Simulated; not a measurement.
From Si/C in the vapour at the seed back to seed temperature T: sublimation growth of silicon carbide: vapour species, transport through an inert gas, growth rate and heat balance. Computed by a small Python program. Command: `OMP_NUM_THREADS=1 python calculate.py 3120235 3120236 out.jsonl pvt inv`. One thread of a shared host (Intel(R) Xeon(R) Processor @ 2.30GHz), about 0.01 s of CPU time with the checks.

One-dimensional transport from source to seed; both surfaces are in equilibrium with SiC and carbon. Silicon is in excess in the vapour, so the carbon flux sets the growth. Molar volume of SiC 12.47 cm^3/mol; masses 28.09, 68.18 and 52.11 g/mol for Si, Si2C and SiC2.

Inputs (values chosen for the exercise, of the order of those over SiC in contact with graphite):
```
quantity                      value  unit
A(Si)                         12.79     -
B(Si)                         27540     K
A(Si2C)                       14.94     -
B(Si2C)                       34130     K
A(SiC2)                       15.15     -
B(SiC2)                       34100     K
source less seed temperature     86     K
```

Method. log10(p_i/Pa) = A_i - B_i/T. Si/C = (p_Si + 2 p_Si2C + p_SiC2)/(p_Si2C + 2 p_SiC2); the carbon carried is p_Si2C + 2 p_SiC2.

Task: A run gave the result below. Find the seed temperature T, known to lie between 2300 and 2500 K.

Si/C in the vapour at the seed = 1.582296

Result:

Each step takes the trial c = (a f_b - b f_a)/(f_b - f_a), f being the result less the target and a, b, c the logarithms of the listed values; c replaces end b, the old b replaces a if the sign of f changed, and otherwise f_a is halved.

Scan of the range:
```
seed temperature T (K)  Si/C in the vapour at the seed
2300                                           2.04072
2330                                           1.94381
2360                                           1.85694
2400                                           1.75464
2430                                           1.68672
2470                                           1.60624
2500                                           1.55248
```

False position (Illinois rule, in the logarithm of the input) inside the bracket:
```
step    end a    end b    trial  Si/C in the vapour at the seed
1     2470.00  2500.00  2483.32                         1.58173
2     2470.00  2483.32  2482.71                         1.58282
3     2483.32  2482.71  2483.00                         1.58230
4     2482.71  2483.00  2483.00                         1.58230
```

Si/C in the vapour at the seed falls at every point of a 13-point scan of the range (every second point is shown), so one value fits; it is bracketed by 2470 and 2500. Answer: seed temperature T = 2483 K.
